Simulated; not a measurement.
Inside a calculation. Model: charge stability of a double quantum dot, constant-interaction model with a charge sensor.

Computed by a small program: `OMP_NUM_THREADS=1 python calculate.py 2470107 2470108 out.jsonl`, one thread of a shared Intel Xeon 2.30GHz, about 0.01 s for the whole run. Printed values are rounded.

Capacitance matrix C = [[C1, -Cm], [-Cm, C2]], C1 = G1 + X1 + Cm + L1, C2 = G2 + X2 + Cm + L2. Gate charges n1 = (G1 V1 + X1 V2)/q, n2 = (X2 V1 + G2 V2)/q. The state (N1, N2) has U = (1/2) d^T E d with d = (N1 - n1, N2 - n2) and E = q^2 C^(-1). Leads at 0 V; no tunnel coupling, spin or level spacing. The sensor reads s1 <N1> + s2 <N2>.

Inputs (values chosen for the exercise): gate 1 to dot 1 G1 = 2.1 aF; gate 2 to dot 2 G2 = 2.1 aF; gate 2 to dot 1 X1 = 0.59 aF; gate 1 to dot 2 X2 = 0.51 aF; between the dots Cm = 1.8 aF; dot 1 to leads and ground L1 = 14 aF; dot 2 to leads and ground L2 = 14 aF; sensor weight of dot 1 s1 = 0.98; sensor weight of dot 2 s2 = 0.17; temperature T = 1.5 K; voltage of gate 1 V1 = 92.5 mV; voltage of gate 2 V2 = 4.94 mV.

Constants: q = 1.602176634e-19 C, kB = 1.380649e-23 J/K, Vt = kB T/q. Results are converted to the units shown.

## Charging energies and lever arms

E = q^2 C^(-1) holds EC1, EC2 on the diagonal and ECm off it; the lever arms are A = C^(-1) [[G1, X1], [X2, G2]] (row: dot, column: gate).

C (aF):

|  | 1 | 2 |
|---|---|---|
| 1 | 18.49 | -1.8 |
| 2 | -1.8 | 18.41 |

E (meV):

|  | 1 | 2 |
|---|---|---|
| 1 | 8.74837 | 0.85535 |
| 2 | 0.85535 | 8.78638 |

lever arms (eV/V):

|  | 1 | 2 |
|---|---|---|
| 1 | 0.117389 | 0.043427 |
| 2 | 0.039180 | 0.118314 |

gate charges: n1 1.23060, n2 0.35919

ECm is 9.76 % of the geometric mean of EC1 and EC2.

## Energies and occupation of the charge states

U for N1, N2 = 0, 1, 2; p is proportional to exp(-U/kB T), normalised over these nine states.

| state | U (meV) | p |
|---|---|---|
| (0,0) | 7.5691 | 0.000000 |
| (0,1) | 7.7537 | 0.000000 |
| (0,2) | 16.7247 | 0.000000 |
| (1,0) | 0.8703 | 0.999679 |
| (1,1) | 1.9102 | 0.000320 |
| (1,2) | 11.7365 | 0.000000 |
| (2,0) | 2.9198 | 0.000000 |
| (2,1) | 4.8151 | 0.000000 |
| (2,2) | 15.4968 | 0.000000 |

mean charges: <N1> 1.00000, <N2> 0.00032
sensor signal = 0.980055

The ground state is (1,0), 1.04 meV (8.05 kB T) below (1,1).

## Triple points

The states (0,0), (1,0), (0,1) meet where E n = (EC1/2, EC2/2), and (1,1), (1,0), (0,1) where E n = (EC1/2 + ECm, EC2/2 + ECm); the gate voltages follow from n.

gate charges:

|  | n1 | n2 |
|---|---|---|
| electron point | 0.455449 | 0.455662 |
| hole point | 0.544551 | 0.544338 |

gate voltages (mV):

|  | V1 | V2 |
|---|---|---|
| electron point | 26.8102 | 28.2533 |
| hole point | 32.0661 | 33.7423 |

distance between the points = 7.59957 mV

The line between the two points is the (1,0)-(0,1) transition, where an electron moves from dot to dot.
